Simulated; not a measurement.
Heavy doping: band filling, gap narrowing, band tails and the effective intrinsic density: one step, computed by a small program.

An n-type crystal above its Mott density, with all dopants ionised: n = N_D - N_A, ionised centres N_I = N_D + N_A. Valleys are taken as spherical with mass m_e.

Question. Scales. n = N_D (1 - ratio); Ry* = Ry m_e/eps^2, a* = a_0 eps/m_e; r_s = (3/(4 pi n))^(1/3)/a*; k_F = (3 pi^2 n/M_c)^(1/3); Mott density (0.26/a*)^3.

Inputs (values chosen for the exercise, modelled on GaAs):

| quantity | value | unit |
|---|---|---|
| electron mass m_e | 0.0658 | m_0 |
| valleys M_c | 1 | - |
| dielectric constant eps | 12.8 | - |
| donor density N_D | 1.4e+19 | cm^-3 |
| compensation ratio N_A/N_D | 0.5 | - |

Conduction band: non-parabolic (Kane).

Constants: a_0 = 0.529177210903 angstrom; Ry = 13.605693123 eV.

Give: n; Ry*; a*; r_s; k_F; Mott density.

Answer.

n = 7.00e+18 cm^-3

Ry* = 5.464 meV

a* = 102.9 angstrom

r_s = 0.3150

k_F = 0.05918 1/angstrom

Mott density = 1.611e+16 cm^-3

Timing: the run behind this took 0.02 s of wall time on one thread of Intel Xeon at 2.3 GHz. The host was shared with other jobs, which can slow a run.
